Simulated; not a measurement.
Scattering rates of a carrier in a spherical band by Fermi's golden rule: one step, computed by a small program. Command: `OMP_NUM_THREADS=1 python calculate.py 3007887 3007888 out.jsonl scatter walk`. One thread of a shared host (Intel(R) Xeon(R) Processor @ 2.30GHz), about 0.01 s of CPU time with the checks.

For isotropic or elastic processes the rate listed is the momentum relaxation rate; for polar optical scattering the out-scattering rate W and the momentum rate W (1 - (k'/k) <cos>) differ. Transfer to upper valleys is left out, so total rates above their minima (about 0.3 eV in GaAs) are too low.

Question. All rates at E. Kane band: hbar^2 k^2/(2 m) = E (1 + alpha E), speed v = hbar k/(m (1 + 2 alpha E)), states per spin, volume and energy g(E) = m k (1 + 2 alpha E)/(2 pi^2 hbar^2); overlap factors are set to 1. Masses are multiplied by m_0 and all formulas are in SI units. Phonon occupation N_q = 1/(exp(hbar w/(k_B T)) - 1). Acoustic deformation potential (elastic, equipartition, absorption and emission together): 1/tau = 2 pi k_B T D_A^2 g(E)/(hbar rho v_l^2). Polar optical, unscreened: W = e^2 w (1/eps_inf - 1/eps_s) m (1 + 2 alpha E') ln|(k + k')/(k - k')| / (4 pi eps_0 hbar^2 k), times N_q for absorption (E' = E + hbar w) and N_q + 1 for emission (E' = E - hbar w > 0), with alpha = 0 for a parabolic band; mean cosine of the angle <cos> = (k^2 + k'^2)/(2 k k') - 1/ln|(k + k')/(k - k')|. Momentum rate of a polar process: W (1 - (k'/k) <cos>). Piezoelectric (elastic, unscreened, momentum relaxation): 1/tau = e^2 K^2 k_B T m (1 + 2 alpha E)/(2 pi eps_s eps_0 hbar^3 k), with alpha = 0 for a parabolic band. Singly charged impurities, momentum relaxation: 1/tau = N_I e^4 m (1 + 2 alpha E) Phi/(8 pi (eps_s eps_0)^2 hbar^3 k^3), with alpha = 0 for a parabolic band. Brooks-Herring: Phi = ln(1 + b) - b/(1 + b), b = 4 k^2 L_s^2. Debye screening by free carriers of density N_I: L_s = sqrt(eps_s eps_0 k_B T/(e^2 N_I)). Alloy disorder: 1/tau = (2 pi/hbar) Omega x (1 - x) U^2 g(E), Omega = a^3/4 (other conventions for Omega rescale U). Rates add: 1/tau_m is the sum, and the mean free path is v tau_m.

Inputs (values chosen for the exercise, modelled on 4H-SiC):

| quantity | value | unit |
|---|---|---|
| effective mass m | 0.373 | m_0 |
| non-parabolicity alpha | 0.34 | 1/eV |
| static permittivity eps_s | 9.7 | - |
| high-frequency permittivity eps_inf | 6.5 | - |
| density rho | 3210 | kg/m^3 |
| sound velocity v_l | 14000 | m/s |
| acoustic deformation potential D_A | 10 | eV |
| optical phonon energy hbar w | 118 | meV |
| piezoelectric coupling K | 0.016 | - |
| ionised impurity density N_I | 1.5e+17 | 1/cm^3 |
| temperature T | 300 | K |
| carrier energy E | 210 | meV |
| alloy fraction x | 0.29 | - |
| alloy potential U | 0.67 | eV |
| equivalent cubic lattice constant a | 4.36 | angstrom |

Crystal: polar. Band: Kane. Impurity formula: Brooks-Herring. Further scattering: alloy.

Constants: k_B = 1.380649e-23 J/K; e = 1.602176634e-19 C; hbar = 1.054571817e-34 J s; m_0 = 9.1093837015e-31 kg; k_B = 8.617333262e-05 eV/K; hbar = 6.582119569e-16 eV s; eps_0 = 8.8541878128e-12 F/m.

Give: Momentum relaxation rates; momentum relaxation time tau_m; mean free path.

Answer.

Momentum relaxation rates:

| process | rate (1/s) | share (%) |
|---|---|---|
| acoustic | 2.643e+12 | 4.270 |
| optical absorption | 3.424e+11 | 0.5531 |
| optical emission | 5.091e+13 | 82.24 |
| piezoelectric | 1.125e+10 | 0.01818 |
| ionised impurity | 3.080e+11 | 0.4976 |
| alloy | 7.689e+12 | 12.42 |

momentum relaxation time tau_m = 16.16 fs

mean free path = 6.512 nm

The largest rate is optical emission (82 %), then alloy (12 %).
